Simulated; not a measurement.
A single thermoelectric leg as a cooler, constant properties: one step of the calculation.

One leg between Th and Tc = Th - dT, with R = (l/sg + 2 rc)/A and K = ka A/l. Half of the Joule heat, contacts included, reaches each end.

Question. The two working points. Z = S^2/(R K); the lowest cold side is Tc,min = (sqrt(1 + 2 Z Th) - 1)/Z, so dT,max = Z Tc,min^2/2. Qc = S Tc I - I^2 R/2 - K dT, power W = S dT I + I^2 R, COP = Qc/W. Qc is largest at I_q = S Tc/R, and COP at I_c = S dT/(R (Mz - 1)), Mz = sqrt(1 + Z (Th + Tc)/2), where COP = (Tc/dT)(Mz - Th/Tc)/(Mz + 1).

Parameters, values chosen for the exercise: size of the Seebeck coefficient S = 277 uV/K; electrical conductivity sg = 560 S/cm; thermal conductivity ka = 0.87 W/(m K); leg length l = 1.5 mm; leg area A = 1.1 mm^2; hot-side temperature Th = 310 K; resistivity of each of the two contacts rc = 1.4e-7 ohm cm^2; temperature difference dT = 59 K.

Wanted: I_q; Qc at I_q; COP at I_q; I_c; Qc at I_c; COP at I_c.

Answer.

I_q = 2.852 A
Qc at I_q = 61.51 mW
COP at I_q = 0.2511
I_c = 1.232 A
Qc at I_c = 29.53 mW
COP at I_c = 0.5166

The best COP is 12.1 % of the Carnot value Tc/dT, and it costs 52.0 % of the largest cooling power.

A small program, about 0.01 s, one thread, Intel Xeon 2.30GHz (shared host): `OMP_NUM_THREADS=1 python calculate.py 2800114 2800115 out.jsonl`

Timing: the run behind this took under 0.01 s of wall time on one thread of Intel Xeon at 2.3 GHz. The machine was shared with other jobs, which can slow a run.
